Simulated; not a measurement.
# Capacitances from the charging energies

Inverse problem. A double dot with total capacitances C1, C2 and mutual capacitance Cm has EC1 = q^2 C2/(C1 C2 - Cm^2), EC2 = q^2 C1/(C1 C2 - Cm^2), ECm = q^2 Cm/(C1 C2 - Cm^2). Find C1, C2 and Cm.

Constants: q = 1.602176634e-19 C. Results are converted to the units shown.

EC1, EC2 and ECm (meV): [1.3285673, 0.79588109, 0.22037847]

Answer. The capacitance matrix is q^2 times the inverse of the energy matrix.

C1 = 126.4 aF
C2 = 211.0 aF
Cm = 35.00 aF

Computed by a small program: `OMP_NUM_THREADS=1 python calculate.py 2470128 2470129 out.jsonl`, one thread of a shared Intel Xeon 2.30GHz, about 0.01 s for the whole run.
